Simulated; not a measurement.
Inside a calculation. Model: speciation in dilute and buffered hydrofluoric acid, oxide etch rate and bath loading. Computed by a small Python program that keeps every step. Command: `OMP_NUM_THREADS=1 python calculate.py 3120179 3120180 out.jsonl hfetch walk`. One thread of a shared host (Intel(R) Xeon(R) Processor @ 2.30GHz), about 0.01 s of CPU time with the checks. Intermediate numbers are printed to about 7 digits and carried at full precision; extremes and crossings named in words are read from the listed rows.

Concentrations stand for activities, NH4+ and Cl- are spectators, and water ionisation is neglected. H, F and HF2 denote the ions H+, F- and HF2-. The base temperature is 298 K.

Inputs (values chosen for the exercise, of the order of those for thermal oxide at room temperature): HF added = 0.51 mol/L; NH4F added = 0.29 mol/L; HCl added = 0 mol/L; K1 = [H][F]/[HF] = 0.000743 mol/L; K2 = [HF2]/([HF][F]) = 4.18 L/mol; K3 = [H2F2]/[HF]^2 = 0 L/mol; rate constant of neutral HF k_a = 17 nm L/(min mol); rate constant of HF2 k_b = 47 nm L/(min mol); activation energy = 0.4 eV; temperature error = 0.54 K; oxide removed per wafer = 5.9 nm; wafer diameter = 20 cm; bath volume = 10 L; wafers processed = 1000.

Constants: k_B = 8.617333262e-05 eV/K.

## One trial

Fluoride balance: [HF] + [F] + 2 [HF2] + 2 [H2F2] = HF added + NH4F added. Acid balance: [H] + [HF] + [HF2] + 2 [H2F2] = HF added + HCl added. For a trial [H], [HF] = [H][F]/K1, and the fluoride balance is a quadratic in [F]. Take pH = 3. The residual is the left side of the acid balance less the right.

[F] = 0.1820538 mol/L

[HF] = 0.2450253 mol/L

[HF2] = 0.1864605 mol/L

[H2F2] = 0 mol/L

residual = -0.07751425 mol/L

The residual is negative, so the pH lies below 3.

## Bisection in pH

Ten halvings of the interval from -1 to 7; a positive residual moves the lower end up.

Steps:
```
step        low    high  trial pH  residual (mol/L)
1     -1.000000  7.0000  3.000000     -7.751425e-02
2     -1.000000  3.0000  1.000000      3.664900e-01
3      1.000000  3.0000  2.000000      1.601367e-01
4      2.000000  3.0000  2.500000      4.504239e-02
5      2.500000  3.0000  2.750000     -1.598252e-02
6      2.500000  2.7500  2.625000      1.465333e-02
7      2.625000  2.7500  2.687500     -6.430912e-04
8      2.625000  2.6875  2.656250      7.011544e-03
9      2.656250  2.6875  2.671875      3.185694e-03
10     2.671875  2.6875  2.679688      1.271651e-03
```

## Equilibrium

The root is refined to 1e-13 in pH = -log10 [H].

pH = 2.684876

[F] = 0.1212349 mol/L

[HF] = 0.3371030 mol/L

[HF2] = 0.1708310 mol/L

[H2F2] = 0 mol/L

The largest share of the fluorine, 43 %, is in HF2-.

## Etch rate

Rate = k_a ([HF] + 2 [H2F2]) + k_b [HF2], an empirical two-term form. Time = oxide/rate; a temperature error changes the rate by exp((E_a/k_B)(1/298 - 1/(298 + error))) - 1.

etch rate = 13.75981 nm/min

share of HF2 in the rate = 58.35152 %

etch time = 25.72710 s

rate change from the temperature error = 2.857555 %

## Trading HF for NH4F at fixed fluoride

Total fluoride is held at HF + NH4F added, without HCl; x is the share added as HF.

Against x:
```
x           pH  [F] (mol/L)  [HF] (mol/L)  [HF2] (mol/L)  rate (nm/min)
0.05  4.997875    0.7298918     0.0098718      0.0301182        1.58338
0.15  4.366350    0.5945066     0.0344206      0.0855364        4.60536
0.30  3.793473    0.4088554     0.0885337      0.1513054        8.61643
0.40  3.458879    0.3019896     0.1412943      0.1783581       10.78483
0.50  3.132034    0.2127870     0.2113113      0.1879508       12.42598
0.60  2.807012    0.1427574     0.2996384      0.1788021       13.49755
0.75  2.311479    0.0700670     0.4603048      0.1348141       14.16144
0.90  1.756396    0.0267870     0.6317413      0.0707358       14.06419
1.00  1.334801    0.0115488     0.7190302      0.0347105       13.85491
```

[HF2] is largest at x = 0.5 and the rate at x = 0.75 among these rows; HF2 needs both HF and F. At its best the mixture etches 1.02 times as fast as HF alone.

## Bath loading

Loading: SiO2 + 6 HF -> 2 H + SiF6(2-) + 2 H2O. With y mol/L of oxide dissolved, 6 y of fluoride is bound and 4 y of acid is used up: the balances use fluoride - 6 y and acid - 4 y. y = wafers x area x thickness x 0.03745 mol/cm^3/volume, one face of each wafer.

oxide dissolved y = 0.6941506 mmol/L

pH after loading = 2.686105

rate after loading = 13.67806 nm/min

change of the rate = -0.5940807 %

Checks made by the program: charge balance [H] + [NH4] = [F] + [HF2] + [Cl] (relative difference below 1e-10).
